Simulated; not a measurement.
Inside a calculation. Model: MOS capacitor with interface traps: C-V stretch-out, conductance peak and subthreshold swing. Computed by a small Python program that keeps every step. Command: `OMP_NUM_THREADS=1 python calculate.py 3024466 3024467 out.jsonl mostraps walk`. One thread of a shared host (Intel(R) Xeon(R) Processor @ 2.30GHz), about 0.01 s of CPU time with the checks. Intermediate numbers are printed to about 5 digits and carried at full precision; extremes and crossings named in words are read from the listed rows.

Energies at the interface are counted from the valence band. psi > 0 means bending towards depletion, so the surface potential is +psi. Boltzmann statistics, full ionisation, no quantum confinement. Traps are neutral when filled up to E_n, with a sharp (zero-temperature) occupation.

Inputs (values chosen for the exercise, modelled on germanium, with an insulator like SiO2): gap E_g = 0.659 eV; electron mass m_e = 0.219 m_0; valleys M_c = 4; hole mass m_h = 0.349 m_0; dielectric constant eps_s = 16.3; doping N = 2.9e+15 cm^-3; insulator constant eps_ox = 4.04; insulator thickness t_ox = 33 nm; work-function difference phi_ms = -0.22 V; fixed charge N_f = 2.5e+10 cm^-2; trap density D_0 = 1.8e+12 cm^-2 eV^-1; neutrality level E_n = 0.229 eV; capture cross-section sigma = 3e-16 cm^2; band bending towards depletion psi = 0.13 V; temperature T = 300 K; peak density D_1 = 1.5e+13 cm^-2 eV^-1; peak width w = 0.11 eV; peak position E_p = 0.492 eV.

Substrate: p-type. Trap spectrum: flat plus a Gaussian peak.

Constants: m_0 = 9.1093837015e-31 kg; k_B = 1.380649e-23 J/K; h = 6.62607015e-34 J s; k_B = 8.617333262e-05 eV/K; eps_0 = 8.8541878128e-12 F/m; e = 1.602176634e-19 C.

## Substrate and insulator

N_c = 2 M_c (2 pi m_e k_B T/h^2)^(3/2) and N_v = 2 (2 pi m_h k_B T/h^2)^(3/2), masses in units of m_0. n_i = sqrt(N_c N_v) exp(-E_g/2 k_B T); E_F = k_B T ln(N_v/N); phi_B = (k_B T/e) ln(N/n_i); L_D = sqrt(eps_s eps_0 k_B T/(e^2 N)); C_ox = eps_ox eps_0/t_ox.

k_B T = 0.025852 eV

n_i = 2.1267e+13 cm^-3

bulk E_F = 0.19354 eV

phi_B = 0.12707 V

Debye length L_D = 89.611 nm

C_ox = 0.10840 microF/cm^2

effective density of states of the majority band = 5.1738e+18 cm^-3

## Charges at the given band bending

With u = psi/k_B T and r = (n_i/N)^2: F = sqrt(exp(-u) + u - 1 + r (exp(u) - u - 1)); Q_s = -sign(u) sqrt(2) eps_s eps_0 (k_B T/e) F/L_D; C_s = (eps_s eps_0/(sqrt(2) L_D)) |1 - exp(-u) + r (exp(u) - 1)|/F; at high frequency, below strong inversion, the terms in r are dropped. D(E) = D_0 + D_1 exp(-(E - E_p)^2/2 w^2). E_F at the interface is E_s = E_F + psi; Q_it = -e int from E_n to E_s of D(E) dE; C_it = e D(E_s) (per volt); V_G = phi_ms + psi - (Q_s + Q_it + e N_f)/C_ox.

E_s = 0.32354 eV

Q_s = -0.011840 microC/cm^2

C_s = 0.056729 microF/cm^2

C_s at high frequency = 0.056322 microF/cm^2

D(E_s) = 6.4434e+12 cm^-2 eV^-1

Q_it = -0.063335 microC/cm^2

C_it = 1.0323 microF/cm^2

gate voltage V_G = 0.56656 V

The traps hold negative charge because E_s lies above E_n.

## Capacitances, high-low extraction and swing

C_LF = [1/C_ox + 1/(C_s + C_it)]^-1; C_HF = [1/C_ox + 1/C_s(HF)]^-1; high-low estimate D = [(1/C_LF - 1/C_ox)^-1 - (1/C_HF - 1/C_ox)^-1]/e; stretch-out |dV_G/d psi| = 1 + (C_s + C_it)/C_ox; swing factor at this bending (the subthreshold swing when psi lies between phi_B and 2 phi_B) S = ln(10) (k_B T/e)(1 + (C_s(HF) + C_it)/C_ox).

C_LF = 0.098584 microF/cm^2

C_HF = 0.037064 microF/cm^2

high-low estimate of D = 6.4459e+12 cm^-2 eV^-1

stretch-out = 11.047

swing factor S = 657.37 mV/decade

The traps add 566.91 mV/decade to the swing, whose thermal limit is 59.5.

## Conductance peak

v = sqrt(3 k_B T/m) with the majority mass; surface density n_s = N exp(-psi/k_B T); tau = 1/(sigma v n_s); for a continuum of levels G_p/omega = C_it ln(1 + omega^2 tau^2)/(2 omega tau), which peaks at omega tau = 1.98, the frequency 1.98/(2 pi tau); potential fluctuations are left out.

v = 1.9770e+07 cm/s

n_s = 1.8989e+13 cm^-3

trap time constant = 8.8793e-06 s

peak frequency = 35490 Hz

peak of G_p/omega = 0.41539 microF/cm^2

Caution: near and beyond midgap the traps also exchange with the minority band, so this majority-carrier time constant and peak do not apply.

## The C-V curve with and without traps

C/C_ox = 1/(1 + C_ox/(C_s + C_it)) at low frequency; without traps C_it = Q_it = 0; the high-frequency column uses C_s(HF) alone.

Along the curve:
```
psi (V)  E_s (eV)  V_G (V)  V_G, no traps (V)  C_LF/C_ox  C_LF/C_ox, no traps  C_HF/C_ox  D (cm^-2 eV^-1)
-0.0646   0.12894  -0.7961           -0.48150    0.87082              0.79940    0.79940       1.8647e+12
0.0129    0.20644  -0.3089           -0.22635    0.82426              0.55889    0.55887       2.3161e+12
0.0381    0.23164  -0.1628           -0.17331    0.83260              0.49143    0.49139       2.7112e+12
0.0741    0.26764   0.0705           -0.10750    0.86005              0.41691    0.41673       3.6740e+12
0.1100    0.30354   0.3632           -0.04868    0.89299              0.36495    0.36420       5.2573e+12
0.1460    0.33954   0.7558            0.00639    0.92087              0.32978    0.32680       7.5409e+12
0.1820    0.37554   1.2834            0.05923    0.94037              0.31083    0.29927       1.0365e+13
0.2180    0.41154   1.9658            0.11158    0.95261              0.32097    0.27812       1.3280e+13
0.2540    0.44754   2.7945            0.16727    0.95961              0.40073    0.26125       1.5624e+13
```

The same range of bending takes 3.591 V with traps and 0.649 V without: a stretch-out of 453.5 %. The minimum of C_LF/C_ox among these rows rises from 0.311 to 0.824. Fixed charge shifts both curves rigidly by -0.037 V, while the shift from trap charge changes sign where E_s passes E_n.

Checks made by the program: C_s against a finite difference of Q_s (relative difference 1e-09); C_it against a finite difference of Q_it (relative difference 1e-09).
